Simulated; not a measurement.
Transient enhanced diffusion after implantation: plus-n interstitials, dissolving clusters and loss to the surface. Which input was changed? Computed by a small Python program. Command: `OMP_NUM_THREADS=1 python calculate.py 3026412 3026413 out.jsonl ted which`. One thread of a shared host (Intel(R) Xeon(R) Processor @ 2.30GHz), about 0.04 s of CPU time with the checks.

The implant leaves n Q interstitials in clusters at depth R_p. While clusters last they hold the free interstitials at a supersaturation S = C_I/C_I*; interstitials drain to the surface, and the part f_I of the dopant diffusion that uses interstitials speeds up in proportion to S.

Inputs (values chosen for the exercise, modelled on boron in silicon):
```
quantity,value,unit
dopant prefactor D0,1.14,cm^2/s
dopant activation energy E,3.48,eV
interstitial share f_I of the diffusion,0.95,-
prefactor of D_I C_I*,1.2e+26,1/(cm s)
activation energy of D_I C_I*,4.98,eV
prefactor S0 of the supersaturation,0.00011,-
energy E_S of the supersaturation,1.61,eV
implant dose Q,2.6e+13,1/cm^2
interstitials kept per ion n,2,-
depth of the damage R_p,8.1,nm
surface recombination length L_s,2.6,nm
starting width of the dopant profile sigma_0,12,nm
anneal (peak) temperature T,950,C
hold time t,2100,s
```

Anneal: isothermal.

Constants: k_B = 8.617333262e-05 eV/K.

Method:
- D* = D0 exp(-E/(k_B T)); D_I C_I* = P0 exp(-E_I/(k_B T)); S = 1 + S0 exp(E_S/(k_B T)); flux to the surface J = D_I C_I* (S - 1)/(R_p + L_s); D/D* = f_I S + (1 - f_I)/S, taking vacancies as depleted to 1/S. 1 nm = 1e-7 cm.
- Temperatures in kelvin are T(C) + 273.15.
- The clusters last tau = n Q/J. If they dissolve fully at this T, the extra budget is (D/D* - 1) D* tau.
- Isothermal: T is constant for the time t. Integrate dN/dt = -J while N > 0 from N = n Q, and d(Dt)/dt = D* (D/D*) while N > 0, D* afterwards; sigma^2 = sigma_0^2 + 2 (Dt).

Problem. One of these inputs alone was changed, within the range given: dopant prefactor D0 (0.57 to 2.28); prefactor S0 of the supersaturation (5.5e-05 to 0.00022); surface recombination length L_s (1.3 to 5.2); anneal (peak) temperature T (660 to 1150). Which one, and to what value?

Results:
```
run,extra budget if complete (cm^2),budget (Dt) with the transient (cm^2),final width sigma (nm)
before,7.608112e-13,1.173533e-11,49.91058
after,5.505871e-13,8.492675e-12,42.92476
```

Solution.

Each candidate set to reproduce extra budget if complete, and what it then gives:
```
candidate,range searched,value needed,budget (Dt) with the transient (cm^2),final width sigma (nm)
dopant prefactor D0 (cm^2/s),0.57 to 2.28,0.8250,8.4927e-12,42.925
prefactor S0 of the supersaturation,5.5e-05 to 0.00022,out of reach,-,-
surface recombination length L_s (nm),1.3 to 5.2,out of reach,-,-
anneal (peak) temperature T (C),660 to 1150,978.4,2.3788e-11,70.011
```

Only dopant prefactor D0 fits every result: it went from 1.14 to 0.825 cm^2/s. The next best candidate, anneal (peak) temperature T, misses one result by 180 %.

Caution: a constant S is a simplification: real clusters ripen, so S falls during the anneal; extrinsic diffusion, dopant clustering and the effect of the surface on the dopant profile are ignored.
